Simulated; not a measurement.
Silicon, its oxide and volatile SiO: active and passive oxidation, oxide removal in vacuum and hydrogen: one step, computed by a small program. Command: `OMP_NUM_THREADS=1 python calculate.py 3005968 3005969 out.jsonl sioeq walk`. One thread of a shared host (Intel(R) Xeon(R) Processor @ 2.30GHz), about 0.01 s of CPU time with the checks.

Ideal gases, pure solids, standard pressure 1e5 Pa; N_Si = 49.9 atoms/nm^3, N_ox = 22.1 SiO2/nm^3, masses SiO 44.085 u and O2 31.998 u.

Question. SiO pressure over Si and SiO2. At the Si/SiO2 contact p_eq(SiO) = 1e5 Pa x exp[-(dH - T dS)/(2 R T)]. Free evaporation: flux = alpha p_eq/sqrt(2 pi M k_B T); two SiO remove one SiO2, so the oxide thins at flux/(2 N_ox).

Inputs (values chosen for the exercise, modelled on the Si-O-H system):
```
quantity                               value       unit
dH of Si + SiO2 -> 2 SiO(g)            684.9     kJ/mol
dS of Si + SiO2 -> 2 SiO(g)              338  J/(mol K)
temperature T                           1120          K
oxide thickness d                        1.2         nm
evaporation coefficient alpha of SiO  0.0035          -
```

Constants: R = 8.314462618 J/(mol K); u = 1.6605390666e-27 kg; k_B = 1.380649e-23 J/K.

Give: p_eq(SiO); evaporation flux; thinning rate; time to remove the oxide in vacuum.

Answer.

p_eq(SiO) = 0.007188 Pa

evaporation flux = 0.2983 1/(nm^2 s)

thinning rate = 0.006749 nm/s

time to remove the oxide in vacuum = 177.8 s

p_eq rises a decade for each 70 K. Caution: real oxides go by voids that nucleate and spread, which takes longer than uniform thinning.
